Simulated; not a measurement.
Inputs raised by 5 %, one at a time: diffusion-limited precipitation (Ham) of oxygen in silicon, with curvature and internal gettering. Computed by a small Python program. Command: `OMP_NUM_THREADS=1 python calculate.py 3018235 3018236 out.jsonl oxyprecip sens`. One thread of a shared host (Intel(R) Xeon(R) Processor @ 2.30GHz), about 0.03 s of CPU time with the checks.

N equal spheres grow from a supersaturated solution; each draws the steady flux of an isolated sphere, and the matrix concentration C falls as they grow.

Inputs (values chosen for the exercise, modelled on interstitial oxygen and iron in Czochralski silicon): oxygen concentration C0 = 1.1e+18 1/cm^3; solubility prefactor = 1e+23 1/cm^3; solubility energy = 1.53 eV; diffusion prefactor = 0.11 cm^2/s; diffusion energy = 2.53 eV; oxygen density in the precipitate C_p = 4.6e+22 1/cm^3; interface energy gamma = 0.33 J/m^2; precipitate density N = 2.6e+08 1/cm^3; starting radius r0 = 1 nm; temperature T = 1075 C; time t = 2.2 h; metal diffusion prefactor = 0.00098 cm^2/s; metal diffusion energy = 0.68 eV; gettering temperature T_g = 600 C.

Constants: k_B = 8.617333262e-05 eV/K; k_B = 1.380649e-23 J/K.

Method:
- C* and D are prefactor x exp(-energy/(k_B T)); S = C0/C*; capillary length l = 2 gamma/(C_p k_B T); critical radius r_c = l/ln S (strain ignored).
- Temperatures in kelvin are T(C) + 273.15.
- Final radius without curvature: r_f = (r0^3 + 3 (C0 - C*)/(4 pi N C_p))^(1/3); time constant tau = 1/(4 pi N D r_f). Early law: r^2 = r0^2 + 2 D t (C0 - C*)/C_p.
- dr/dt = D (C - C* exp(l/r))/(C_p r), C = C0 - (4 pi/3) N C_p (r^3 - r0^3), integrated adaptively (tolerance 1e-10); oxygen precipitated = C0 - C, its share of the excess = (C0 - C)/(C0 - C*).
- The precipitates act as perfect sinks: tau_g = 1/(4 pi N r D_m) with r after the time t, D_m = prefactor x exp(-energy/(k_B T_g)); mean spacing N^(-1/3).

Runs; columns: (1) input moved; (2) from; (3) to; (4) oxygen precipitated (1/cm^3); (5) time constant tau (h); (6) critical radius r_c (nm); (7) gettering time tau_g (s):
```
(1)                                   (2)        (3)         (4)     (5)      (6)     (7)
base run                                -          -  2.0524e+15   84.41  0.43992   762.1
oxygen concentration C0 (1/cm^3)  1.1e+18  1.155e+18  2.2440e+15   82.77  0.42800   739.8
diffusion prefactor (cm^2/s)         0.11     0.1155  2.2087e+15   80.39  0.43992   743.7
diffusion energy (eV)                2.53     2.6565  3.9789e+14  250.77  0.43992  1316.8
interface energy gamma (J/m^2)       0.33     0.3465  2.0508e+15   84.41  0.46192   762.3
starting radius r0 (nm)                 1       1.05  2.0528e+15   84.41  0.43992   762.1
solubility energy (eV)               1.53     1.6065  2.3905e+15   81.74  0.31976   724.4
```

Exponents ln(y'/y) / ln(x'/x):
```
input                    oxygen precipitated  time constant tau  critical radius r_c  gettering time tau_g
oxygen concentration C0                1.829             -0.401               -0.563                -0.610
diffusion prefactor                    1.504             -1.000                0.000                -0.501
diffusion energy                     -33.626             22.318                0.000                11.208
interface energy gamma                -0.016              0.000                1.000                 0.005
starting radius r0                     0.003              0.000                0.000                -0.001
solubility energy                      3.125             -0.658               -6.539                -1.042
```

To which inputs is each result most sensitive?

Among the inputs moved here: oxygen precipitated answers most in size to diffusion energy (exponent -33.626), next to solubility energy (+3.125). Time constant tau answers most in size to diffusion energy (exponent +22.318), next to diffusion prefactor (-1.000); its exponent is below 0.0005 for interface energy gamma, starting radius r0. Critical radius r_c answers most in size to solubility energy (exponent -6.539), next to interface energy gamma (+1.000); its exponent is below 0.0005 for diffusion prefactor, diffusion energy, starting radius r0. Its exponent +1.000 in interface energy gamma: Gibbs-Thomson. Gettering time tau_g answers most in size to diffusion energy (exponent +11.208), next to solubility energy (-1.042).

Caution (all rows): one size class, no nucleation, no strain and no self-interstitials: real distributions coarsen, and the sinks work only while the metal is supersaturated. Caution (rows solubility energy): a critical radius of a few angstrom is a cluster of a few atoms, where a continuum interface energy is only a guide.
